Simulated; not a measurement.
Six-band k.p model of the valence band of a wurtzite crystal, step by step. Values are carried at full precision from step to step, so a last printed digit may differ when a step is redone from the rounded ones.

At k = 0: E1 = D1c + D2c + Te + Le (pure HH); E2, E3 = Le + u +/- sqrt(u^2 + 2 D3c^2), u = (D1c - D2c + Te)/2, D1c = Dcr, D2c = D3c = Dso/3. The weight of LH in state 2 is fL = (E2 - Le)^2/((E2 - Le)^2 + 2 D3c^2). Relative strengths of transitions to the conduction band: for E perpendicular to c (TE) 1/2, fL/2, (1 - fL)/2; for E along c (TM) 0, 1 - fL, fL, with one momentum element for both directions.

Constants: hc = 1239.841984 eV nm; hbar^2/2m0 = 3.80998211 eV angstrom^2.

Parameters, chosen for this exercise (near those of AlN; shifted at random, so the results belong to these values and not to a real crystal): Dcr = -0.1912 eV (crystal-field splitting); Dso = 0.0187 eV (spin-orbit splitting); e_par = 0.019 (exx = eyy of a c-plane layer); D1 = -17.78 eV; D2 = 7.82 eV; D3 = 8.54 eV; D4 = -3.73 eV; C13 = 109 GPa; C33 = 371 GPa; Eg = 6.313 eV (direct gap at Gamma from the top of the unstrained valence band); a1 = -3.4 eV (gap potential along c); a2 = -12.37 eV (gap potential in the plane); A1 = -3.77; A2 = -0.25; A3 = 3.49; A4 = -1.3; A5 = -1.26; A6 = -1.2; kt = 0.031 1/angstrom (in-plane wave vector); kz = 0 1/angstrom (wave vector along c); kmax = 0.1 1/angstrom (end of the path).

## Edges without strain

Set Le = Te = 0.

E1, E2, E3 without strain (eV): -0.1850  0.0004  -0.1978

fL = 0.0020

edges from the top (eV): -0.1854  0.0000  -0.1982

The top is state 2, 100 % CH, which favours TM light.

## Strain terms

Strain of a c-plane layer: exx = eyy = e_par, ezz = -2 (C13/C33) e_par; Le = D1 ezz + D2 (exx + eyy), Te = D3 ezz + D4 (exx + eyy).

Form ezz, Le and Te.

ezz = -0.011164
Le (strain shift of all three valence states) = 0.49566 eV
Te (further shift of HH and LH) = -0.23708 eV

## Edges and polarisation under strain

Use Le and Te.

E1, E2, E3 under strain (eV): 0.0736  0.4958  0.0610

fL = 0.0004

Relative strengths:
```
state     TE     TM
1      0.500  0.000
2      0.000  1.000
3      0.500  0.000
```

The top is state 2, 100 % CH, which favours TM light; the next state lies 422.2 meV lower.

## Transition energies

Conduction edge: Ec = (top of the unstrained valence band) + Eg + (a1 + D1) ezz + (a2 + D2)(exx + eyy).

Ec minus each strained valence edge (state 1 is HH, states 2 and 3 are mixtures of LH and CH); wavelength hc/E of the lowest.

Ec = 6.3770 eV

transitions to states 1, 2, 3 (eV): 6.3033  5.8811  6.3160

wavelength = 210.8 nm

Strain moves the lowest transition by -432 meV.

## The block at one k

Block form of the six-band Hamiltonian (electron energies, z along c, kt the in-plane wave vector, c0 = hbar^2/2m0): H = [[F, K, -iW], [K, G, D - iW], [iW, D + iW, L]] in the basis HH, LH, CH; the other block is its conjugate and has the same levels. F = D1c + D2c + L + T, G = D1c - D2c + L + T, D = sqrt(2) D3c, with D1c = Dcr, D2c = D3c = Dso/3; L = c0 (A1 kz^2 + A2 kt^2) + Le, T = c0 (A3 kz^2 + A4 kt^2) + Te, K = c0 A5 kt^2, W = c0 A6 kt kz. The zero of energy is the CH state without spin-orbit coupling and strain; the term linear in k is left out.

Fill in the matrix.

H(k) (eV):
```
         HH       LH      CH
HH   0.0679  -0.0046       0
LH  -0.0046   0.0555  0.0088
CH        0   0.0088  0.4947
```

## Levels and weights

H is one of the two 3 x 3 blocks into which the six-band matrix falls, in the basis HH, LH, CH of the unmixed zone-centre states. Diagonalise it.

levels from the top (eV): 0.4949  0.0694  0.0538

weights:
```
      top  second  third
HH  0.000   0.904  0.096
LH  0.000   0.096  0.904
CH  1.000   0.000  0.000
```

## Bands in the plane and along c

Six points from 0 to kmax each way.

Levels (eV):
```
|k| (1/angstrom)  top, in plane  second    third  top, along c  second, along c  third, along c
0.000                    0.4958  0.0736   0.0610        0.4958           0.0736          0.0610
0.020                    0.4955  0.0715   0.0583        0.4901           0.0732          0.0605
0.040                    0.4943  0.0678   0.0479        0.4729           0.0719          0.0593
0.060                    0.4924  0.0644   0.0276        0.4442           0.0698          0.0571
0.080                    0.4897  0.0609  -0.0019        0.4040           0.0668          0.0541
0.100                    0.4863  0.0567  -0.0402        0.3523           0.0629          0.0502
```

Along c the HH state has the mass -1/(A1 + A3) = 3.57 and the CH state -1/A1 = 0.265; in the plane, far from the edge, the masses tend to -1/(A2 + A4 - A5) = 3.45, -1/(A2 + A4 + A5) = 0.356 and -1/A2 = 4.00.

## Checks

- Closed-form edges against the diagonalisation at k = 0: they agree to 1e-10 or better.

(a small program, `OMP_NUM_THREADS=1 python calculate.py 1050855 1050856 out.jsonl`, Intel(R) Xeon(R) Processor @ 2.30GHz, 1 thread, shared host, about 0.01 s.)
